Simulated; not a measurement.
Changing the junction voltage V: current of a Schottky diode by thermionic-emission-diffusion theory, and its read-back from I-V-T and C-V data. Computed by a small Python program. Command: `OMP_NUM_THREADS=1 python calculate.py 3008455 3008456 out.jsonl schottky sweep`. One thread of a shared host (Intel(R) Xeon(R) Processor @ 2.30GHz), about 0.01 s of CPU time with the checks.

Full ionisation, no tunnelling, no recombination current. V is the voltage across the junction itself, forward positive.

Inputs (values chosen for the exercise, modelled on n-type 4H-SiC): Richardson constant A* = 141 A/(cm^2 K^2); effective density of states at 300 K, N_c = 1.7e+19 1/cm^3; permittivity eps = 9.7; mobility mu = 760 cm^2/(V s); barrier without image force phi_0 = 1.15 eV; doping N = 5.6e+15 1/cm^3; series resistance R_s = 0.093 milliohm cm^2; temperature T = 350 K.

Barrier: uniform.

Constants: k_B = 8.617333262e-05 eV/K; e = 1.602176634e-19 C; eps_0 = 8.8541878128e-12 F/m.

Method:
- N_c(T) = N_c (T/300 K)^(3/2); V_bi = phi_0 - (k_B T/e) ln(N_c(T)/N); surface field F = sqrt(2 e N (V_bi - V - k_B T/e)/(eps eps_0)); image lowering d_phi = sqrt(e F/(4 pi eps eps_0)); effective barrier phi = phi_0 - d_phi.
- Collection velocity v_R = A* T^2/(e N_c(T)); diffusion velocity v_D = mu F; J = e N_c(T) v_R/(1 + v_R/v_D) exp(-phi/k_B T) [exp(e V/k_B T) - 1].
- Terminal voltage V + J R_s.
- Ideality n = (e/k_B T)/(d ln J/dV) by a central difference of +/- 1 mV; J_0 = J exp(-e V/(n k_B T)); apparent barrier phi_IV = k_B T ln(A* T^2/J_0); a C-V plot gives phi_CV = phi_0, the mean without lowering.

One run for each value:
```
junction voltage V (V)  current density J (A/cm^2)  ideality factor n  image lowering (meV)  terminal voltage (V)
0.15                                     1.295e-07              1.004                 24.00                0.1500
0.26                                     4.782e-06              1.013                 23.03                0.2600
0.37                                     1.740e-04              1.016                 21.92                0.3700
0.48                                     6.250e-03              1.021                 20.60                0.4800
0.59                                     2.197e-01              1.029                 18.97                0.5900
0.70                                     7.386e+00              1.050                 16.75                0.7007
```

Over the rows, current density J (A/cm^2) rises from 1.29e-7 to 7.39 (exponent d ln y / d ln x 6.6 between the first rows and 21 between the last); ideality factor n rises from 1.00 to 1.05 (exponent d ln y / d ln x 0.016 between the first rows and 0.12 between the last); image lowering (meV) falls from 24.0 to 16.8 (exponent d ln y / d ln x -0.075 between the first rows and -0.73 between the last).  Left out: 0.810, 0.920 (the bias is too near flat band).
